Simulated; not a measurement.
## Image-sensor pixel with a pinned photodiode, signal and noise: effect of the temperature

A buried n layer between a heavily doped p+ surface layer and a p layer is emptied into a floating diffusion, read through a source follower with correlated double sampling (reset noise cancelled). One-dimensional abrupt junctions; no blooming, lag or crosstalk.

Nc and Nv are given at 273 K and scale as (T/273 K)^1.5; all else is fixed. With k = 1 + Nn/Np, the two depletion regions meet at depth x = a sqrt(k)/(1 + sqrt(k)) from the p+ side; pinning voltage Vp = q Nn x^2/(2 eps0 eps_r) - Vb. Electrons in the diode at zero bias: Nn A [a - x0 (1 + 1/sqrt(k))], x0 = sqrt(2 eps0 eps_r Vb/(q Nn)). Floating-diffusion limit Cf dV/q; full well FW is the smaller of the two; conversion gain CG = q As/Cf; read noise in electrons vn/CG. QE = (1 - Rf)[exp(-al x1) - exp(-al x2)]. ni = sqrt(Nc Nv) exp(-Eg/(2 Vt)), Eg in volts; dark rates ni Wd A/tg (generation) and Jd ni^2 A (diffusion). Signal S = QE Ph; variance = S + dark rate x ti + (vn/CG)^2 + (pr S)^2; SNR = 20 log10(S/noise); dynamic range 20 log10(FW/noise at S = 0).

Parameters, values chosen for the exercise; material values close to those of silicon: band gap Eg = 1.11 eV; relative permittivity of the semiconductor eps_r = 11.6; conduction-band density of states at the reference temperature Nc = 2.44e19 cm^-3; valence-band density of states at the reference temperature Nv = 2.31e19 cm^-3; photodiode area A = 22 um^2; doping of the buried n layer Nn = 1.2e17 cm^-3; thickness of that layer a = 170 nm; doping of the p layer below Np = 3.3e15 cm^-3; built-in voltage Vb = 0.8 V; floating-diffusion capacitance Cf = 0.76 fF; usable swing of the floating diffusion dV = 1.3 V; source-follower gain As = 0.81; read noise at the output vn = 180 uV; absorption coefficient (light near 850 nm) al = 0.0536 1/um; optical loss before the silicon Rf = 0.25; dead layer x1 = 0.1 um; depth of collection x2 = 2.5 um; generation lifetime tg = 0.039 s; depleted depth Wd = 1.3 um; diffusion dark flux per ni^2 Jd = 9.3e6 x 1e-20 cm^4/s; gain non-uniformity pr = 1.5 %; exposure ti = 5 ms; photons on the photodiode per exposure Ph = 500.

Constants: q = 1.602176634e-19 C, kB = 1.380649e-23 J/K, Vt = kB T/q, eps0 = 8.8541878128e-14 F/cm where lengths are in cm. Results are converted to the units shown.

The same in every row: Vp (V) = 1.1978; FW (electrons) = 6166.6; read noise (electrons) = 1.0541; QE = 0.090048.

Effect of the temperature:

| T (K) | dark rate (electrons/s) | SNR (dB) | dynamic range (dB) |
|---|---|---|---|
| 253 | 0.13736 | 16.386 | 75.340 |
| 268 | 0.63390 | 16.386 | 75.331 |
| 283 | 2.6215 | 16.385 | 75.292 |
| 298 | 10.694 | 16.381 | 75.139 |
| 313 | 48.047 | 16.364 | 74.493 |
| 328 | 244.10 | 16.274 | 72.124 |
| 343 | 1293.2 | 15.821 | 67.006 |
| 358 | 6553.0 | 14.073 | 60.502 |

What does the comparison show?

As T goes from 253 to 358 K, the SNR falls from 16.4 to 14.1 dB and the dynamic range falls from 75.3 to 60.5 dB. The dark rate rises from 0.137 to 6550 electrons/s; it doubles every 6.8 K between the first two rows and every 6.4 K between the last two.

A small program, about 0.01 s, one thread, Intel Xeon 2.30GHz (shared host): `OMP_NUM_THREADS=1 python calculate.py 2630133 2630134 out.jsonl`
